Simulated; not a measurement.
Inside a calculation. Model: low-temperature mobility of a two-dimensional electron gas with static screening. Computed by a small Python program that keeps every step. Command: `OMP_NUM_THREADS=1 python calculate.py 3028206 3028207 out.jsonl twodeg walk`. One thread of a shared host (Intel(R) Xeon(R) Processor @ 2.30GHz), about 0.01 s of CPU time with the checks. Intermediate numbers are printed to about 5 digits and carried at full precision; extremes and crossings named in words are read from the listed rows.

One subband is filled, the gas is degenerate and scatters at the Fermi circle; one permittivity serves on both sides of the interface. All formulas are in SI units, masses times m_0. Piezoelectric and polar phonons are left out, and n_s is taken as set by a gate, independent of N_i.

Inputs (values chosen for the exercise, modelled on a GaAs heterojunction):

| quantity | value | unit |
|---|---|---|
| in-plane mass m | 0.0662 | m_0 |
| mass across the layer m_z | 0.0678 | m_0 |
| permittivity eps | 12.9 | - |
| valley degeneracy g_v | 1 | - |
| sheet density n_s | 8.9e+11 | 1/cm^2 |
| depletion charge N_d | 2.9e+10 | 1/cm^2 |
| roughness height Delta | 0.28 | nm |
| correlation length Lambda | 11 | nm |
| remote charge density N_i | 8.5e+10 | 1/cm^2 |
| distance d of the charges from the interface | 38 | nm |
| density rho | 5320 | kg/m^3 |
| sound velocity v_l | 5310 | m/s |
| deformation potential D_A | 10 | eV |
| temperature T | 40 | K |

Wave function: Fang-Howard. Roughness spectrum: exponential.

Constants: m_0 = 9.1093837015e-31 kg; e = 1.602176634e-19 C; eps_0 = 8.8541878128e-12 F/m; hbar = 1.054571817e-34 J s; k_B = 1.380649e-23 J/K.

## Fermi circle, screening and layer thickness

k_F = sqrt(2 pi n_s/g_v); E_F = hbar^2 k_F^2/(2 m); q_TF = g_v m e^2/(2 pi eps eps_0 hbar^2); Fang-Howard parameter b = [12 m_z e^2 (N_d + 11 n_s/32)/(eps eps_0 hbar^2)]^(1/3), mean depth 3/b; effective field F = e (N_d + n_s/2)/(eps eps_0).

k_F = 0.23647 1/nm

E_F = 32.184 meV

q_TF = 0.19395 1/nm

b = 0.36881 1/nm

mean depth = 8.1344 nm

effective field F = 0.066489 MV/cm

q_TF/(2 k_F) = 0.41: screening is weak for back-scattering. Caution: E_F exceeds 1.1 (hbar^2 e^2 F^2/2 m_z)^(1/3), of the order of the first subband spacing (1.75 times that in a triangular well, less with self-consistent band bending), so a second subband may fill.

## The integrands at a few angles

Form factors with u = q/b: screening G(q) = [1 + 9u/8 + 3u^2/8]/(1 + u)^3, remote charge P(q) = exp(-q d)/(1 + u)^3. Dielectric function eps(q) = 1 + q_TF G(q)/q, with q = 2 k_F sin(theta/2). Roughness: <|U|^2> = (e F)^2 S(q), S = pi Delta^2 Lambda^2/(1 + q^2 Lambda^2/2)^(3/2). Remote charges: <|U|^2> = N_i [e^2 P(q)/(2 eps eps_0 q)]^2. The last two columns are (m/(pi hbar^3)) <|U|^2>/eps(q)^2.

Integrands (1e9/(s rad)):

| theta (degrees) | q (1/nm) | G | eps(q) | roughness | remote charges |
|---|---|---|---|---|---|
| 5 | 0.02063 | 0.90379 | 9.4971 | 5.907 | 6.8830e+02 |
| 15 | 0.06173 | 0.75355 | 3.3675 | 35.757 | 1.4730e+01 |
| 30 | 0.12241 | 0.59875 | 1.9487 | 55.371 | 5.0406e-02 |
| 60 | 0.23647 | 0.42427 | 1.3480 | 33.196 | 1.3856e-06 |
| 90 | 0.33443 | 0.33587 | 1.1948 | 17.916 | 2.0966e-10 |
| 135 | 0.43695 | 0.27418 | 1.1217 | 9.894 | 2.5442e-14 |
| 180 | 0.47295 | 0.25732 | 1.1055 | 8.175 | 1.1149e-15 |

## Interface roughness

1/tau_t = (m/(pi hbar^3)) int_0^pi (1 - cos theta) <|U|^2>/eps(q)^2 dtheta; the quantum rate 1/tau_q drops the factor (1 - cos theta); 200 Gauss-Legendre points in s with theta = pi s^2, s from 0 to 1; mu = e tau_t/m.

tau_t, roughness = 22.828 ps

tau_q, roughness = 14.208 ps

roughness mobility = 6.0650e+05 cm^2/(V s)

tau_t/tau_q, roughness = 1.6067

k_F Lambda = 2.60.

## Remote charges

The formulas are those given above.

tau_t, charges = 2275.7 ps

tau_q, charges = 4.6967 ps

remote-charge mobility = 6.0461e+07 cm^2/(V s)

tau_t/tau_q, charges = 484.53

With D = d + 3/b = 46.1 nm, k_F D = 10.91 and q_TF D = 8.95. When both are large, only small angles survive the factor exp(-2 q D) and tau_t/tau_q tends to (2 k_F D)^2, here 476, close to the computed ratio.

## Acoustic phonons

Unscreened deformation potential in equipartition: 1/tau = m D_A^2 k_B T I/(rho v_l^2 hbar^3), I = int |psi|^4 dz = 3 b/16 for the Fang-Howard function (used for both wave-function options); mu = e tau/m. Bloch-Grueneisen temperature T_BG = 2 hbar v_l k_F/k_B.

acoustic mobility = 7.9065e+05 cm^2/(V s)

T_BG = 19.182 K

## All together

At the Fermi circle the rates add, so 1/mu is the sum; sheet resistance 1/(n_s e mu); mean free path hbar k_F mu/e; the quantum time adds the rates 1/tau_q, with the isotropic acoustic rate e/(m mu).

Mobilities:

| process | mu (cm^2/(V s)) | share of 1/mu (%) |
|---|---|---|
| roughness | 6.0650e+05 | 56.271 |
| remote charges | 6.0461e+07 | 0.56447 |
| acoustic phonons | 7.9065e+05 | 43.165 |

mobility mu = 3.4128e+05 cm^2/(V s)

sheet resistance = 20.549 ohm

mean free path = 5312.1 nm

Dingle ratio tau_t/tau_q = 4.0708

The largest single share of 1/mu (56 %) belongs to roughness: the field presses the gas against the interface, and the rate goes as F^2. The Dingle ratio of 4.07 lies between the short-range and smooth limits.

Checks made by the program: angular integral against adaptive quadrature (relative difference below 1e-10).
